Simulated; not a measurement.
From one set of inputs to another, one input at a time: hydrogen passivation and dissociation of interface defects with a spread of activation energies. Computed by a small Python program. Command: `OMP_NUM_THREADS=1 python calculate.py 3004557 3004558 out.jsonl passivation ladder`. One thread of a shared host (Intel(R) Xeon(R) Processor @ 2.30GHz), about 0.02 s of CPU time with the checks.

Active defects P react as P + H2 -> HP + H and HP -> P + H; released atomic hydrogen is removed. All defects start active. Activation energies are normally distributed, independently for the two reactions.

The inputs printed are set A. Inputs not listed in the table keep their values of set A, so the rows need not describe a real material.

Inputs (values chosen for the exercise, close to those used for dangling bonds at Si/SiO2):
```
quantity                        value    unit
defect density N_0            1.1e+12   cm^-2
mean passivation energy E_f      1.62      eV
spread s_f                      0.068      eV
prefactor k_f0                9.6e-08  cm^3/s
mean dissociation energy E_d     2.93      eV
spread s_d                      0.061      eV
prefactor k_d0                6.6e+12     1/s
dissolved hydrogen [H2]       1.2e+17   cm^-3
anneal temperature T              560       K
anneal time t                     380       s
```

Ambient: hydrogen.

Constants: k_B = 8.617333262e-05 eV/K.

Method. a = k_f0 [H2] exp(-E_f/k_B T), b = k_d0 exp(-E_d/k_B T); the active share of one kind of site is b/(a + b) + (a/(a + b)) exp(-(a + b) t). Full average: z from -5 to 5 in steps of 0.125 with normalised weights exp(-z^2/2), energy = mean + spread x z, over both energies.

Each row keeps all changes above it:
```
input moved                          from       to  active share  active share, single energy  dissociation rate b (1/s)
set A                                   -        -       0.97152                      0.98853                 2.8230e-14
spread s_f (eV)                     0.068    0.072       0.96871                      0.98853                 2.8230e-14
prefactor k_f0 (cm^3/s)           9.6e-08  8.9e-08       0.97080                      0.98937                 2.8230e-14
anneal time t (s)                     380     3000       0.83887                      0.91907                 2.8230e-14
anneal temperature T (K)              560      600       0.44526                      0.45330                 1.6167e-12
mean passivation energy E_f (eV)     1.62     1.56       0.21291                      0.08005                 1.6167e-12
spread s_d (eV)                     0.061     0.11       0.21291                      0.08005                 1.6167e-12
prefactor k_d0 (1/s)              6.6e+12  1.5e+13       0.21291                      0.08005                 3.6743e-12
```

Where does the difference come from?

Active share goes from 0.972 to 0.213, a factor 0.219 in all. The largest single move comes from mean passivation energy E_f (a factor 0.478). Active share, single energy goes from 0.989 to 0.0801, a factor 0.0810 in all. The largest single move comes from mean passivation energy E_f (a factor 0.177). Dissociation rate b goes from 2.82e-14 to 3.67e-12, a factor 130 in all. The largest single move comes from anneal temperature T (a factor 57.3). The single moves hold for this order of the switches; the total does not depend on the order.

Extremes, crossings and ranges named in words are read from the listed rows.
